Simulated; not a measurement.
Inside a calculation. Model: interface traps by the conductance method, a continuum of levels.

Numbers from a small program (`OMP_NUM_THREADS=1 python calculate.py 2030001 2030002 out.jsonl`; about 0.01 s on one thread of a shared Intel Xeon 2.30GHz). Printed values are rounded.

MOS capacitor on an n-type substrate; psi is the band bending, negative in depletion; only majority carriers are counted. The traps exchange electrons with the conduction band; their admittance lies in parallel with Cd, and that pair in series with Cox and Rs. w = 2 pi f.

Parameters, values chosen for the exercise; band and dielectric values close to those of 4H silicon carbide:
- T = 300 K (temperature)
- eps_r = 9.86 (relative permittivity)
- Nd = 3.4e15 cm^-3 (donor density)
- EOT = 27 nm (equivalent oxide thickness)
- ps = -0.264 V (band bending psi)
- sn = 1e-15 cm^2 (capture cross-section for electrons)
- vth = 1.9e7 cm/s (thermal velocity)
- Dit = 2.2e10 cm^-2 eV^-1 (interface trap density)
- Rs = 0 ohm cm^2 (series resistance times area)
- f = 2600 Hz (signal frequency)

Constants: q = 1.602176634e-19 C, kB = 1.380649e-23 J/K, Vt = kB T/q, eps0 = 8.8541878128e-14 F/cm where lengths are in cm. Results are converted to the units shown.

## Capacitances and time constant

Cox = 3.9 eps0/EOT, LD = sqrt(eps0 eps_r Vt/(q Nd)), u = psi/Vt, Cd = (eps0 eps_r/(sqrt(2) LD)) |exp(u) - 1|/sqrt(exp(u) - u - 1); ns = Nd exp(u); tau = 1/(sn vth ns), Cit = q Dit (Dit per eV).

Cox = 127.894 nF/cm^2
Cd = 31.5975 nF/cm^2
ns = 1.24875e11 cm^-3
tau = 4.21475e-4 s
Cit = 3.52479 nF/cm^2

## Parallel conductance and capacitance

With x = w tau: Gp/w = Cit ln(1 + x^2)/(2 x), Cp = Cd + Cit arctan(x)/x.

x = 6.88534
Gp/w = 0.993051 nF/cm^2
Cp = 32.3278 nF/cm^2

The peak of Gp/w lies at x = 1.98 with the height 0.402 Cit; this frequency gives 0.282 Cit.

## What the bridge reads

Z = Rs + 1/(i w Cox) + 1/(Gp + i w Cp); the bridge reads 1/Z = Gm + i w Cm.

Cm = 25.8089 nF/cm^2
Gm/w = 0.632721 nF/cm^2

## Extraction from the readings

Ignoring Rs: Gp/w = w Cox^2 Gm/[Gm^2 + w^2 (Cox - Cm)^2].

extracted Gp/w = 0.993051 nF/cm^2

With Rs = 0 this returns Gp/w exactly.
